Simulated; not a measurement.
MOS capacitor with interface traps: C-V stretch-out, conductance peak and subthreshold swing. From one set of inputs to another, one input at a time. Computed by a small Python program. Command: `OMP_NUM_THREADS=1 python calculate.py 3007911 3007912 out.jsonl mostraps ladder`. One thread of a shared host (Intel(R) Xeon(R) Processor @ 2.30GHz), about 0.01 s of CPU time with the checks.

Energies at the interface are counted from the valence band. psi > 0 means bending towards depletion, so the surface potential is -psi. Boltzmann statistics, full ionisation, no quantum confinement. Traps are neutral when filled up to E_n, with a sharp (zero-temperature) occupation.

The inputs printed are set A. Inputs not listed in the table keep their values of set A, so the rows need not describe a real material.

Inputs (values chosen for the exercise, modelled on germanium, with an insulator like SiO2):

| quantity | value | unit |
|---|---|---|
| gap E_g | 0.658 | eV |
| electron mass m_e | 0.212 | m_0 |
| valleys M_c | 4 | - |
| hole mass m_h | 0.352 | m_0 |
| dielectric constant eps_s | 16 | - |
| doping N | 4.1e+15 | cm^-3 |
| insulator constant eps_ox | 3.91 | - |
| insulator thickness t_ox | 45 | nm |
| work-function difference phi_ms | 0.62 | V |
| fixed charge N_f | 4.9e+11 | cm^-2 |
| trap density D_0 | 1.1e+12 | cm^-2 eV^-1 |
| neutrality level E_n | 0.391 | eV |
| band bending towards depletion psi | 0.35 | V |
| temperature T | 200 | K |
| peak density D_1 | 3.1e+12 | cm^-2 eV^-1 |
| peak width w | 0.1 | eV |
| peak position E_p | 0.427 | eV |

Substrate: n-type. Trap spectrum: flat plus a Gaussian peak.

Constants: m_0 = 9.1093837015e-31 kg; k_B = 1.380649e-23 J/K; h = 6.62607015e-34 J s; k_B = 8.617333262e-05 eV/K; eps_0 = 8.8541878128e-12 F/m; e = 1.602176634e-19 C.

Method:
- N_c = 2 M_c (2 pi m_e k_B T/h^2)^(3/2) and N_v = 2 (2 pi m_h k_B T/h^2)^(3/2), masses in units of m_0.
- n_i = sqrt(N_c N_v) exp(-E_g/2 k_B T); E_F = E_g - k_B T ln(N_c/N); phi_B = (k_B T/e) ln(N/n_i); L_D = sqrt(eps_s eps_0 k_B T/(e^2 N)); C_ox = eps_ox eps_0/t_ox.
- With u = psi/k_B T and r = (n_i/N)^2: F = sqrt(exp(-u) + u - 1 + r (exp(u) - u - 1)); Q_s = +sign(u) sqrt(2) eps_s eps_0 (k_B T/e) F/L_D; C_s = (eps_s eps_0/(sqrt(2) L_D)) |1 - exp(-u) + r (exp(u) - 1)|/F; at high frequency, below strong inversion, the terms in r are dropped.
- D(E) = D_0 + D_1 exp(-(E - E_p)^2/2 w^2).
- E_F at the interface is E_s = E_F - psi; Q_it = -e int from E_n to E_s of D(E) dE; C_it = e D(E_s) (per volt); V_G = phi_ms - psi - (Q_s + Q_it + e N_f)/C_ox.
- C_LF = [1/C_ox + 1/(C_s + C_it)]^-1; C_HF = [1/C_ox + 1/C_s(HF)]^-1; high-low estimate D = [(1/C_LF - 1/C_ox)^-1 - (1/C_HF - 1/C_ox)^-1]/e; stretch-out |dV_G/d psi| = 1 + (C_s + C_it)/C_ox; swing factor at this bending (the subthreshold swing when psi lies between phi_B and 2 phi_B) S = ln(10) (k_B T/e)(1 + (C_s(HF) + C_it)/C_ox).

Each row keeps all changes above it:

| input moved | from | to | swing factor S (mV/decade) | C_HF (microF/cm^2) | stretch-out |
|---|---|---|---|---|---|
| set A | - | - | 163.39 | 0.025163 | 4.1248 |
| peak density D_1 (cm^-2 eV^-1) | 3.1e+12 | 2.5e+12 | 160.78 | 0.025163 | 4.0589 |
| insulator constant eps_ox | 3.91 | 9.34 | 90.38 | 0.031071 | 2.2805 |
| insulator thickness t_ox (nm) | 45 | 34 | 77.99 | 0.032411 | 1.9675 |
| dielectric constant eps_s | 16 | 11.9 | 77.15 | 0.028473 | 1.9460 |
| doping N (cm^-3) | 4.1e+15 | 1.1e+17 | 107.30 | 0.099030 | 2.7039 |
| temperature T (K) | 200 | 300 | 150.27 | 0.099801 | 2.5433 |
| trap density D_0 (cm^-2 eV^-1) | 1.1e+12 | 2.6e+11 | 117.33 | 0.099801 | 1.9900 |

Where does the difference come from?

Swing factor S goes from 163 to 117, a factor 0.718 in all. The largest single move comes from insulator constant eps_ox (a factor 0.562), and temperature T works against it (a factor 1.40). C_HF goes from 0.0252 to 0.0998, a factor 3.97 in all. The largest single move comes from doping N (a factor 3.48), and dielectric constant eps_s works against it (a factor 0.879). Stretch-out goes from 4.12 to 1.99, a factor 0.482 in all. The largest single move comes from insulator constant eps_ox (a factor 0.562), and doping N works against it (a factor 1.39). The single moves hold for this order of the switches; the total does not depend on the order.

Extremes, crossings and ranges named in words are read from the listed rows.
